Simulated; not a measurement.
# Repeaters on a long line

k repeaters of size h (resistance R0/h, input and output capacitance h C0 each) cut the line into k parts: t = k [0.69 (R0/h)(c Lr/k + 2 h C0) + 0.38 r c (Lr/k)^2 + 0.69 r (Lr/k) h C0]. The best size is h = sqrt(R0 c/(r C0)) for any k. Switched capacitance c Lr + 2 k h C0.

Values chosen for this exercise: resistance of a unit repeater R0 = 5900 ohm; input capacitance of a unit repeater C0 = 0.048 fF; length of the long line Lr = 1200 um.

r = 47.8621 ohm/um
c = 0.0768143 fF/um

The same in every row: best h = 14.05.

Result of one run:
```
k	t at best h (ps)	t at h/2 (ps)	capacitance at best h (fF)	capacitance at h/2 (fF)
54	111.8	125.2	165.0	128.6
```

What becomes of these results when the number of repeaters k is changed from 54 to 1, all else the same?

Result of the changed run:
```
k	t at best h (ps)	t at h/2 (ps)	capacitance at best h (fF)	capacitance at h/2 (fF)
1	2066	2079	93.53	92.85
```

The whole series:
```
k	t at best h (ps)	t at h/2 (ps)	capacitance at best h (fF)	capacitance at h/2 (fF)
1	2066	2079	93.53	92.85
11	240.6	254.0	107.0	99.59
22	153.5	166.8	121.8	107.0
36	123.4	136.7	140.7	116.4
54	111.8	125.2	165.0	128.6
72	109.5	122.9	189.3	140.7
100	112.6	126.0	227.0	159.6
143	123.4	136.7	285.0	188.6
215	146.8	160.2	382.1	237.1
```

The delay goes from 2070 through a minimum of 110 (at k = 72 among the rows listed) to 147 ps; the continuous optimum is k = Lr sqrt(0.38 r c/(1.38 R0 C0)) = 71.7. At the best row, halving their size costs 12.2 % in delay and saves 25.6 % of the switched capacitance.

A small program, `OMP_NUM_THREADS=1 python calculate.py 2100087 2100088 out.jsonl`; Intel Xeon 2.30GHz, shared host, one thread, about 0.01 s.
